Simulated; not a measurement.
Ellingham lines: oxide stability, oxygen pressures, gas ratios and reactions at interfaces. From T_C back to dH of oxide 1. Computed by a small Python program. Command: `OMP_NUM_THREADS=1 python calculate.py 3028659 3028660 out.jsonl elling inv`. One thread of a shared host (Intel(R) Xeon(R) Processor @ 2.30GHz), about 0.01 s of CPU time with the checks.

dG = dH - T dS with constant dH and dS, pure solids at unit activity unless said otherwise, pressures in bar. The gas reaction is 2 H2 + O2 -> 2 H2O. Melting, changes of phase, lower oxides and carbides, which would bend or add lines, are left out.

Inputs (values chosen for the exercise, modelled on Ta2O5 (oxide 1) and SiO2 (oxide 2)): dS of oxide 1 = -163 J/(mol K); dH of oxide 2 = -903.6 kJ/mol O2; dS of oxide 2 = -177 J/(mol K); dH of the gas reaction = -492 kJ/mol O2; dS of the gas reaction = -110 J/(mol K); temperature T = 1025 K; gas ratio supplied, reducing over oxidising = 0.12; dH of 2 C + O2 -> 2 CO = -223 kJ/mol O2; dS of 2 C + O2 -> 2 CO = 175 J/(mol K).

Reactions per mole of O2: 4/5 Ta + O2 -> oxide 1; Si + O2 -> oxide 2. Gas buffer: H2/H2O.

Constants: R = 8.314462618 J/(mol K).

Method. dG = dH - T dS; metal and oxide coexist at log10 p(O2) = dG/(R T ln 10). With r* the gas ratio in equilibrium with oxide 1 (a higher ratio reduces it), r* = ratio at T_r = (dH_gas - dH_1)/(dS_gas - dS_1 + 2 R ln ratio), given only if between 300 and 2500 K. Carbon reduces oxide 1 at 1 bar of CO above T_C = (dH_C - dH_1)/(dS_C - dS_1); log10 p(CO) at T = (dG_1 - dG_C)/(2 R T ln 10).

Question. A run gave the result below. Find the dH of oxide 1, known to lie between -1400 and -530 kJ/mol O2.

T_C = 1853.846 K

Answer.

Each step takes the trial c = (a f_b - b f_a)/(f_b - f_a), f being the result less the target; c replaces end b, the old b replaces a if the sign of f changed, and otherwise f_a is halved.

Scan of the range:
```
dH of oxide 1 (kJ/mol O2)  T_C (K)
-1400                      3482.25
-1260                      3068.05
-1110                      2624.26
-965                       2195.27
-820                       1766.27
-675                       1337.28
-530                        908.28
```

False position (Illinois rule) inside the bracket:
```
step  end a  end b     trial   T_C (K)
1      -965   -820  -849.600  1853.846
```

T_C falls at every point of a 13-point scan of the range (every second point is shown), so one value fits; it is bracketed by -965 and -820. The scan shows a straight line, so linear interpolation between any two rows gives the answer at once. Answer: dH of oxide 1 = -849.6 kJ/mol O2.
